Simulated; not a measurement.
Gas equilibrium in the Si-H-Cl system over solid silicon: deposition, etching and selectivity. Changing the pressure p. Computed by a small Python program. Command: `OMP_NUM_THREADS=1 python calculate.py 3019970 3019971 out.jsonl sicl sweep`. One thread of a shared host (Intel(R) Xeon(R) Processor @ 2.30GHz), about 0.4 s of CPU time with the checks.

Ideal gas over pure silicon; species H2, HCl, SiCl4, SiHCl3, SiH2Cl2, SiCl2; Cl2 and SiH4 are negligible. Pressures in bar.

Inputs (values chosen for the exercise, modelled on the Si-H-Cl system):

| quantity | value | unit |
|---|---|---|
| temperature T | 1140 | K |
| source per H2 in the feed y_s | 0.055 | - |
| HCl per H2 in the feed y_h | 0.014 | - |
| start: log10 p(HCl)/bar | -3 | - |
| largest number of steps | 60 | - |

Silicon source: SiHCl3.

dH of formation from Si, H2, Cl2 (kJ/mol): HCl -94.94, SiCl4 -663.7, SiHCl3 -495.9, SiH2Cl2 -324.4, SiCl2 -170.1

dS of formation (J/(mol K)): HCl 6.07, SiCl4 -127, SiHCl3 -103, SiH2Cl2 -94.8, SiCl2 34.9

Constants: R = 8.314462618 J/(mol K).

Method:
- Per H2: Cl = 3 y_s + y_h, H = 2 + 1 y_s + y_h, Si = y_s. Cl/H is conserved; Si/Cl is not.
- K_i = exp[-(dH_i - T dS_i)/(R T)]. Eliminating Cl2 with HCl, a species SiH_a Cl_c has p = K_i K_HCl^(-c) p(HCl)^c p(H2)^((a - c)/2) =: Q_i p(HCl)^c p(H2)^((a - c)/2).
- Two unknowns: for a trial p(HCl), p(H2) follows from the sum of pressures = p; the residual is r = log10[(sum c p)/(2 p(H2) + sum a p)] - log10(Cl/H), the sums running over all species with c chlorine and a hydrogen atoms, HCl included.
- Newton steps in log10 p(HCl) with a backward difference of 1e-6; where no p(H2) fits (a dash) the trial is lowered by 0.5 and later steps stay below it, by halving; the larger root for p(H2) is taken; stop at |r| < 1e-10.
- (Si/Cl) in equilibrium = sum of silicon species/(sum c p). Yield = 1 - (Si/Cl)eq/(Si/Cl)feed: positive for deposition, negative for etching. The feed is at the boundary when y_s/(Cl per H2) equals the equilibrium ratio.

One run for each value:

| pressure p (bar) | equilibrium yield | Si/Cl in equilibrium | share of chlorine as HCl |
|---|---|---|---|
| 0.003 | 0.4247 | 0.1768 | 0.4548 |
| 0.008 | 0.3904 | 0.1873 | 0.3781 |
| 0.022 | 0.3483 | 0.2003 | 0.3051 |
| 0.058 | 0.3046 | 0.2137 | 0.2442 |
| 0.16 | 0.2577 | 0.2281 | 0.1909 |
| 0.42 | 0.2131 | 0.2418 | 0.1494 |
| 1.1 | 0.1688 | 0.2554 | 0.1159 |
| 3 | 0.1226 | 0.2696 | 0.0881 |

Describe and explain the trends.

Over the rows, equilibrium yield falls from 0.425 to 0.123; Si/Cl in equilibrium rises from 0.177 to 0.270 (exponent d ln y / d ln x 0.059 between the first rows and 0.054 between the last); share of chlorine as HCl falls from 0.455 to 0.0881 (exponent d ln y / d ln x -0.19 between the first rows and -0.27 between the last). Deposition from the tetra- and trichloride makes more gas molecules than it uses, so low pressure favours it; 2 HCl + Si = SiCl2 + H2 keeps the number and does not respond.

Caution (all rows): at this temperature surface kinetics limit the rate, and the equilibrium yield only bounds the size of the real one.
